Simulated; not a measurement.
# Photoconductance decay in a wafer: bulk and surface recombination modes, and iron detection by pair splitting, step by step

A worked calculation. Computed by a small Python program that keeps every step. Command: `OMP_NUM_THREADS=1 python calculate.py 3113533 3113534 out.jsonl pcd walk`. One thread of a shared host (Intel(R) Xeon(R) Processor @ 2.30GHz), about 0.01 s of CPU time with the checks. Intermediate numbers are printed to about 5 digits and carried at full precision; extremes and crossings named in words are read from the listed rows.

Both faces of the wafer have the same S; injection is low and all coefficients are constant. x runs from -W/2 to W/2.

Inputs (values chosen for the exercise, modelled on p-type silicon):
```
quantity                                   value         unit
thickness W                                  200   micrometre
diffusivity D                               32.7       cm^2/s
bulk lifetime tau_b without iron            2300  microsecond
surface recombination velocity S           79000         cm/s
absorption coefficient alpha                 850         1/cm
iron density [Fe]                        3.2e+10       1/cm^3
electron cross section of Fe_i           7.1e-15         cm^2
effective electron cross section of FeB  5.8e-16         cm^2
thermal velocity v_th                    1.1e+07         cm/s
boron density N_A                        8.1e+15       1/cm^3
storage temperature T                        310            K
```

Constants: k_B = 8.617333262e-05 eV/K.

## Newton steps for the first mode

h = S W/(2 D). Solve f(b) = b sin b - h cos b = 0 from b = (pi/2) sqrt(h/(h + pi^2/4)), with f'(b) = (1 + h) sin b + b cos b; four steps.

h = 24.159

Steps:
```
step       b  residual f(b)
0     1.4962    -3.0729e-01
1     1.5084     2.5702e-05
2     1.5084              0
3     1.5084              0
4     1.5084              0
```

## Decay rates of the even modes

Even modes cos(a x) obey b tan b = S W/(2 D) with b = a W/2, odd modes sin(a x) obey -b cot b = S W/(2 D); each decays at the rate 1/tau_b + D a^2.

The first four even modes: b, surface rate and decay time:
```
n     b_n  surface rate D a^2 (1/s)  decay time (microsecond)
0   1.508                7.4405e+05                    1.3432
1   4.527                6.7019e+06                    0.1492
2   7.551                1.8645e+07                    0.0536
3  10.583                3.6622e+07                    0.0273
```

## Effective lifetime

tau_eff is the decay time of the first mode. The surface time is 1/(D a^2) of that mode; shortcuts for it are W/(2 S), W^2/(pi^2 D) and their sum, whose error is sum/surface time - 1.

tau_eff = 1.3432 microsecond

surface time = 1.3440 microsecond

W/(2 S) = 0.12658 microsecond

W^2/(pi^2 D) = 1.2394 microsecond

error of the sum = 1.6364 %

tau_eff/tau_b = 5.8400e-04

The surfaces are fast, and diffusion to them sets the surface time. tau_eff is only 5.8e-4 of tau_b, so it understates the bulk lifetime.

## Weights of the modes

Light from one face makes n(x, 0) proportional to exp(-alpha (x + W/2)). Only even modes carry the thickness average: weight c_n = [sin b/b] int n cos(a x) dx / (int cos^2(a x) dx x mean n), with int exp(-alpha (x + W/2)) cos(a x) dx = [alpha cos b (1 - E) + a sin b (1 + E)]/(alpha^2 + a^2), E = exp(-alpha W), and int cos^2 = W/2 + sin(2 b)/(2 a).

weights c_0 to c_5: 0.29501  0.23018  0.15607  0.10114  0.06556  0.04322

## The decay curve

Mean density = sum_n c_n exp(-t/tau_n) over 60 modes; the local decay time is -1/(d ln n/dt).

Decay:
```
t / (W^2/(pi^2 D))  t (microsecond)  mean density/start  local decay time (microsecond)
0.02                         0.0248             0.64438                          0.1011
0.05                         0.0620             0.49494                          0.1878
0.10                         0.1239             0.38590                          0.3208
0.20                         0.2479             0.29055                          0.5758
0.50                         0.6197             0.18960                          1.1651
1.00                         1.2394             0.11730                          1.3380
2.00                         2.4788             0.04660                          1.3432
```

The local decay time goes from 0.101 to 1.34 microsecond against tau_eff = 1.34. Early on higher modes speed the decay, so a fit must start late.

## Iron from pair splitting

Low-injection rates add: 1/tau = 1/tau_eff + v_th sigma [Fe], with sigma of FeB before and of Fe_i after the pairs are split; [Fe] = C (1/tau_after - 1/tau_before), C = 1/(v_th (sigma_i - sigma_FeB)); a 1 % change needs about [Fe] = 0.01 C/tau_eff. The value for FeB is an effective one that includes re-emission from its level.

lifetime with pairs = 1.3428 microsecond

lifetime after splitting = 1.3387 microsecond

factor C = 1.3943e+13 microsecond/cm^3

drop of the lifetime = 0.30724 %

[Fe] for a 1 % change at this tau_eff = 1.0380e+11 1/cm^3

The other recombination paths cancel in the difference of rates, but they set how large the change is: 0.31 % is below a 1 % resolution.

## Pairs form again

Association time tau_a = 5.7e5 (T/N_A) exp(0.66 eV/(k_B T)) s with T in K and N_A in 1/cm^3 (an empirical form); the unpaired share is exp(-t/tau_a).

tau_a = 19.519 min

time until 5 % have paired = 60.071 s

time until 99 % have paired = 1.4981 h

Checks made by the program: Newton steps against bracketing (relative difference below 1e-10); sum of 400 weights (relative difference 7e-07).
